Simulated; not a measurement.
What moves the results: ellipsoidal valleys in the axes of a wafer and a channel. A value that a table varies takes the place of the one given here.

Valleys with axes a along [111], [1-1-1], [-11-1] and [-1-11], one whole valley each; inverse mass tensor w = 1/mt + (1/ml - 1/mt) a a. Device axes: z = nz/|nz|, x = nx/|nx|, y = z cross x; in them a = (ax, ay, az). Confinement mass mz = 1/w_zz. In the plane w_ij is replaced by u_ij = w_ij - w_iz w_jz/w_zz (i, j = x, y); density-of-states mass md = 1/sqrt(det u); conductivity mass along x mc = 1/u_xx; ballistic transport mass mx = u_yy/det u, width mass my = 1/u_yy.

Hard walls: E_n = c (n pi/t)^2/mz, c = hbar^2/2m0, n = 1, 2, 3. Non-degenerate share of a valley proportional to md sum_n exp(-E_n/kT); mean 1/mc = sum of share/mc. 1 nm = 10 angstrom.

Constants: hbar^2/2m0 = 3.80998211 eV angstrom^2; kB = 8.617333262e-05 eV/K.

Inputs chosen for the exercise (near those of the L valleys of GaAs; the results hold for these values, not for the real material):
- ml = 1.922 m0 (longitudinal mass)
- mt = 0.074 m0 (transverse mass)
- t = 5.8 nm (thickness of the film)
- T = 77 K (temperature)
- nz = (1, 1, 3) (surface normal (confinement))
- nx = (1, -1, 0) (channel direction)

## Wafer and channel orientation

For each face/channel: the lowest ladder (mz, number of valleys, md, E1, share) and the mean conductivity mass over all valleys.

Results:

| face/channel | mz | valleys | md | E1 (meV) | share | mean mc |
|---|---|---|---|---|---|---|
| (112)/[11-1] | 0.509 | 1 | 0.144 | 22.0 | 1.000 | 0.2793 |
| (001)/[100] | 0.109 | 4 | 0.311 | 102.6 | 1.000 | 0.1401 |
| (001)/[110] | 0.109 | 4 | 0.311 | 102.6 | 1.000 | 0.1401 |
| (210)/[001] | 0.175 | 2 | 0.245 | 63.9 | 1.000 | 0.3051 |
| (110)/[1-10] | 0.206 | 2 | 0.226 | 54.2 | 1.000 | 0.0740 |
| (100)/[011] | 0.109 | 4 | 0.311 | 102.6 | 1.000 | 0.1401 |
| (110)/[001] | 0.206 | 2 | 0.226 | 54.2 | 1.000 | 0.6900 |

The mean conductivity mass is lowest, 0.0740, for (110)/[1-10] and highest, 0.6900, for (110)/[001]; the bulk value is 0.1089. The confinement energy is lowest on the face with the heaviest mz ((112), 22 meV). The density of states of the lowest ladder, valleys times md, runs between 0.144 and 1.244; a small value limits the charge through the quantum capacitance. In GaAs the Gamma valley, left out, lies about 0.3 eV below L in the bulk.

## Thickness of the film

Share of the lowest ladder and mean conductivity mass.

Results:

| t (nm) | lowest E1 (meV) | spread of E1 (meV) | share of the lowest ladder | mean mc |
|---|---|---|---|---|
| 2.0 | 345.0 | 888.3 | 1.000 | 0.0740 |
| 3.0 | 153.3 | 394.8 | 1.000 | 0.0740 |
| 4.0 | 86.3 | 222.1 | 1.000 | 0.0740 |
| 5.0 | 55.2 | 142.1 | 1.000 | 0.0740 |
| 7.0 | 28.2 | 72.5 | 0.998 | 0.0741 |
| 10.0 | 13.8 | 35.5 | 0.908 | 0.0798 |
| 14.0 | 7.0 | 18.1 | 0.613 | 0.1018 |

The spread falls as 1/t^2 and stays above kT = 6.6 meV; the share of the lowest ladder goes from 1.000 to 0.613 and the mean mass goes from 0.0740 to 0.1018, against 0.1308 for equal shares, the limit of a thick film (the bulk value 3/(1/ml + 2/mt) is 0.1089; the two differ since axes are tilted in the x-z plane and in a quantised film no valley carries current across it; once scattering blurs the subbands the bulk value returns). Three subbands a valley become too few once E3 nears kT. In the thinnest rows E1 (345 meV) is beyond the parabolic range; in GaAs the Gamma valley, left out, lies lowest except in the thinnest films.

## What each parameter does

Lowest E1, its share and the mean conductivity mass. Each row changes one parameter from the base and keeps the others.

Results:

| case | lowest E1 (meV) | share | mean mc (m0) |
|---|---|---|---|
| base | 41.03 | 0.9999 | 0.0740 |
| ml = 1.73 m0 | 41.51 | 0.9999 | 0.0740 |
| mt = 0.067 m0 | 44.85 | 1.0000 | 0.0670 |
| t = 6.38 nm | 33.91 | 0.9995 | 0.0740 |
| T = 69.3 K | 41.03 | 1.0000 | 0.0740 |

The largest shifts from the base row, up to three for each result and ties (the steps differ in size, so this ranks the rows, not the parameters). lowest E1 (meV): t -7.12, mt +3.83, ml +0.49; unchanged at the printed digits by T. share: t -0.0004, T +0.0001, mt +0.0001; unchanged at the printed digits by ml. mean mc (m0): mt -0.0070; unchanged at the printed digits by ml, t and T.

A small program: `OMP_NUM_THREADS=1 python calculate.py 1851033 1851034 out.jsonl`; about 0.01 s, one thread, shared Intel(R) Xeon(R) Processor @ 2.30GHz.
